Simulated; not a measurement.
Silicon, its oxide and volatile SiO: active and passive oxidation, oxide removal in vacuum and hydrogen: one step, computed by a small program. Command: `OMP_NUM_THREADS=1 python calculate.py 3017225 3017226 out.jsonl sioeq walk`. One thread of a shared host (Intel(R) Xeon(R) Processor @ 2.30GHz), about 0.01 s of CPU time with the checks.

Ideal gases, pure solids, standard pressure 1e5 Pa; N_Si = 49.9 atoms/nm^3, N_ox = 22.1 SiO2/nm^3, masses SiO 44.085 u and O2 31.998 u.

Task: SiO pressure over Si and SiO2. At the Si/SiO2 contact p_eq(SiO) = 1e5 Pa x exp[-(dH - T dS)/(2 R T)]. Free evaporation: flux = alpha p_eq/sqrt(2 pi M k_B T); two SiO remove one SiO2, so the oxide thins at flux/(2 N_ox).

Inputs (values chosen for the exercise, modelled on the Si-O-H system):
```
quantity                               value       unit
dH of Si + SiO2 -> 2 SiO(g)            687.2     kJ/mol
dS of Si + SiO2 -> 2 SiO(g)              336  J/(mol K)
temperature T                           1360          K
oxide thickness d                        2.5         nm
evaporation coefficient alpha of SiO  0.0069          -
```

Constants: R = 8.314462618 J/(mol K); u = 1.6605390666e-27 kg; k_B = 1.380649e-23 J/K.

Give: p_eq(SiO); evaporation flux; thinning rate; time to remove the oxide in vacuum.

Result:

p_eq(SiO) = 3.789 Pa

evaporation flux = 281.4 1/(nm^2 s)

thinning rate = 6.366 nm/s

time to remove the oxide in vacuum = 0.3927 s

p_eq rises a decade for each 103 K. Caution: real oxides go by voids that nucleate and spread, which takes longer than uniform thinning.
